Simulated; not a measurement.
Sublimation growth of silicon carbide: vapour species, transport through an inert gas, growth rate and heat balance. From growth rate back to inert gas pressure p. Computed by a small Python program. Command: `OMP_NUM_THREADS=1 python calculate.py 3120199 3120200 out.jsonl pvt inv`. One thread of a shared host (Intel(R) Xeon(R) Processor @ 2.30GHz), about 0.01 s of CPU time with the checks.

One-dimensional transport from source to seed; both surfaces are in equilibrium with SiC and carbon. Silicon is in excess in the vapour, so the carbon flux sets the growth. Molar volume of SiC 12.47 cm^3/mol; masses 28.09, 68.18 and 52.11 g/mol for Si, Si2C and SiC2.

Inputs (values chosen for the exercise, of the order of those over SiC in contact with graphite):
```
quantity                         value    unit
A(Si)                            12.83       -
B(Si)                            27520       K
A(Si2C)                          14.95       -
B(Si2C)                          34230       K
A(SiC2)                          15.14       -
B(SiC2)                          34040       K
seed temperature T                2260       K
source less seed temperature        29       K
gap L                              1.6      cm
diffusivity at 273 K and 1e5 Pa    0.1  cm^2/s
temperature exponent of D         1.83       -
sticking coefficient alpha           1       -
boule length                       3.9      cm
```

Constants: k_B = 1.380649e-23 J/K; u = 1.6605390666e-27 kg; N_A = 6.02214076e+23 1/mol.

Method:
- log10(p_i/Pa) = A_i - B_i/T.
- D = D0 (T_m/273)^n (1e5/p) at the mean temperature T_m. Flux of species i: J_i = (p_source - p_seed)/(R_d + R_i), R_d = k_B T_m L/D, R_i = 2 sqrt(2 pi m_i k_B T_m)/alpha for the two surfaces. Growth rate = (J_Si2C + 2 J_SiC2) V_m/N_A.
- Excess silicon = (J_Si + 2 J_Si2C + J_SiC2)/(J_Si2C + 2 J_SiC2) - 1.

Task: A run gave the result below. Find the inert gas pressure p, known to lie between 140 and 410 Pa.

growth rate = 0.04852772 mm/h

Result:

Each step takes the trial c = (a f_b - b f_a)/(f_b - f_a), f being the result less the target and a, b, c the logarithms of the listed values; c replaces end b, the old b replaces a if the sign of f changed, and otherwise f_a is halved.

Scan of the range:
```
inert gas pressure p (Pa)  growth rate (mm/h)
140                                 0.0724813
167                                 0.0623372
200                                 0.0532317
240                                 0.0452247
287                                 0.0384322
343                                 0.0325986
410                                 0.0275884
```

False position (Illinois rule, in the logarithm of the input) inside the bracket:
```
step    end a    end b    trial  growth rate (mm/h)
1     200.000  240.000  222.612           0.0483888
2     200.000  222.612  221.285           0.0486484
3     222.612  221.285  221.901           0.0485276
4     221.285  221.901  221.900           0.0485277
5     221.285  221.900  221.900           0.0485277
6     221.900  221.900  221.900           0.0485277
```

Growth rate falls at every point of a 13-point scan of the range (every second point is shown), so one value fits; it is bracketed by 200 and 240. Answer: inert gas pressure p = 221.9 Pa.
